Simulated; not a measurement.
Worked calculation: gas equilibrium in the Si-H-Cl system over solid silicon: deposition, etching and selectivity. Computed by a small Python program that keeps every step. Command: `OMP_NUM_THREADS=1 python calculate.py 3008244 3008245 out.jsonl sicl walk`. One thread of a shared host (Intel(R) Xeon(R) Processor @ 2.30GHz), about 0.2 s of CPU time with the checks. Intermediate numbers are printed to about 6 digits and carried at full precision; extremes and crossings named in words are read from the listed rows.

Ideal gas over pure silicon; species H2, HCl, SiCl4, SiHCl3, SiH2Cl2, SiCl2; Cl2 and SiH4 are negligible. Pressures in bar.

Inputs (values chosen for the exercise, modelled on the Si-H-Cl system): temperature T = 1140 K; pressure p = 0.03 bar; source per H2 in the feed y_s = 0.058; HCl per H2 in the feed y_h = 0.058; start: log10 p(HCl)/bar = -1.5; largest number of steps = 60.

Silicon source: SiHCl3.

dH of formation from Si, H2, Cl2 (kJ/mol): HCl -94.6, SiCl4 -660.8, SiHCl3 -495.4, SiH2Cl2 -325.4, SiCl2 -171.3

dS of formation (J/(mol K)): HCl 6.13, SiCl4 -126, SiHCl3 -101, SiH2Cl2 -91, SiCl2 35.5

Constants: R = 8.314462618 J/(mol K).

## Equilibrium constants

K_i = exp[-(dH_i - T dS_i)/(R T)]. Eliminating Cl2 with HCl, a species SiH_a Cl_c has p = K_i K_HCl^(-c) p(HCl)^c p(H2)^((a - c)/2) =: Q_i p(HCl)^c p(H2)^((a - c)/2).

log10 K_i: HCl 4.6547, SiCl4 23.6957, SiHCl3 17.4231, SiH2Cl2 10.1562, SiCl2 9.7031

log10 Q_i: SiCl4 5.07707, SiHCl3 3.45912, SiH2Cl2 0.84690, SiCl2 0.39375

## Ratios in the feed

Per H2: Cl = 3 y_s + y_h, H = 2 + 1 y_s + y_h, Si = y_s. Cl/H is conserved; Si/Cl is not.

Cl/H = 0.109641

Si/Cl in the feed = 0.25

## Solving for the gas

Two unknowns: for a trial p(HCl), p(H2) follows from the sum of pressures = p; the residual is r = log10[(sum c p)/(2 p(H2) + sum a p)] - log10(Cl/H), the sums running over all species with c chlorine and a hydrogen atoms, HCl included. Newton steps in log10 p(HCl) with a backward difference of 1e-6; where no p(H2) fits (a dash) the trial is lowered by 0.5 and later steps stay below it, by halving; the larger root for p(H2) is taken; stop at |r| < 1e-10.

Iteration:
```
step  log10 p(HCl)  p(H2) (bar)    residual r
1         -1.50000            -             -
2         -2.00000            -             -
3         -2.50000            -             -
4         -3.00000    0.0286608  -4.90764e-01
5         -2.78951    0.0264603   1.37950e-01
6         -2.82503    0.0271143   7.44176e-03
7         -2.82716    0.0271475   2.18103e-05
8         -2.82717    0.0271476   1.57888e-10
9         -2.82717    0.0271476             0
```

partial pressures (bar): H2 0.0271476, HCl 0.00148878, SiCl4 7.96041e-04, SiHCl3 3.49853e-04, SiH2Cl2 1.55798e-05, SiCl2 2.02154e-04

converged (1 yes, 0 no) = 1

The main silicon carrier is SiCl4, with 58 % of the gaseous silicon.

## Deposition or etching

(Si/Cl) in equilibrium = sum of silicon species/(sum c p). Yield = 1 - (Si/Cl)eq/(Si/Cl)feed: positive for deposition, negative for etching. The feed is at the boundary when y_s/(Cl per H2) equals the equilibrium ratio.

Si/Cl in equilibrium = 0.221441

equilibrium yield = 0.114236

share of chlorine as HCl = 0.241765

Up to 11 % of the silicon fed can deposit. A small yield means low supersaturation, which suppresses nucleation on oxide masks and favours selective growth. Caution: at this temperature surface kinetics limit the rate, and the equilibrium yield only bounds the size of the real one.

## Temperature

The formulas are those given above.

Shares of the gaseous silicon, Si/Cl and yield (1 - (Si/Cl)eq/(Si/Cl)feed):
```
T (K)     SiCl4    SiHCl3    SiH2Cl2     SiCl2     Si/Cl      yield
900    0.702620  0.285370  0.0103186  0.001692  0.261081  -0.044324
1000   0.689638  0.284786  0.0111337  0.014442  0.247862   0.008550
1100   0.634367  0.271649  0.0115809  0.082402  0.228761   0.084956
1200   0.461943  0.215905  0.0104762  0.311676  0.214194   0.143224
1300   0.193910  0.111162  0.0068546  0.688073  0.217949   0.128202
1400   0.044132  0.035980  0.0032526  0.916636  0.231117   0.075533
1500   0.008482  0.010340  0.0014350  0.979743  0.241232   0.035074
1600   0.001829  0.003251  0.0006733  0.994247  0.248970   0.004122
```

Si/Cl in equilibrium is least among these rows at 1200 K (0.2142), where the yield peaks at 0.143. On the cool side the chlorosilanes are stable and hold silicon; on the hot side SiCl2, favoured by entropy, takes it back (0.2 % of the gaseous silicon at 900 K, 99.4 % at 1600 K).

## Source concentration

No added HCl in this table; deposit per H2 = y_s x yield.

At T and p:
```
y_s        Cl/H     Si/Cl     yield  deposit per H2
0.001  0.001499  0.008602  0.974195       0.0009742
0.003  0.004493  0.028729  0.913813       0.0027414
0.01   0.014925  0.097663  0.707012       0.0070701
0.03   0.044335  0.178521  0.464437       0.0139331
0.06   0.087379  0.212984  0.361049       0.0216630
0.1    0.142857  0.229632  0.311103       0.0311103
0.2    0.272727  0.243500  0.269500       0.0539000
0.35   0.446809  0.249733  0.250801       0.0877802
```

The yield falls from 0.974 to 0.251 as the chlorine content rises, because the chlorides go as higher powers of p(HCl). The deposit per H2 still rises in the last row.

Checks made by the program: sum of pressures and Cl/H (relative difference below 1e-10).
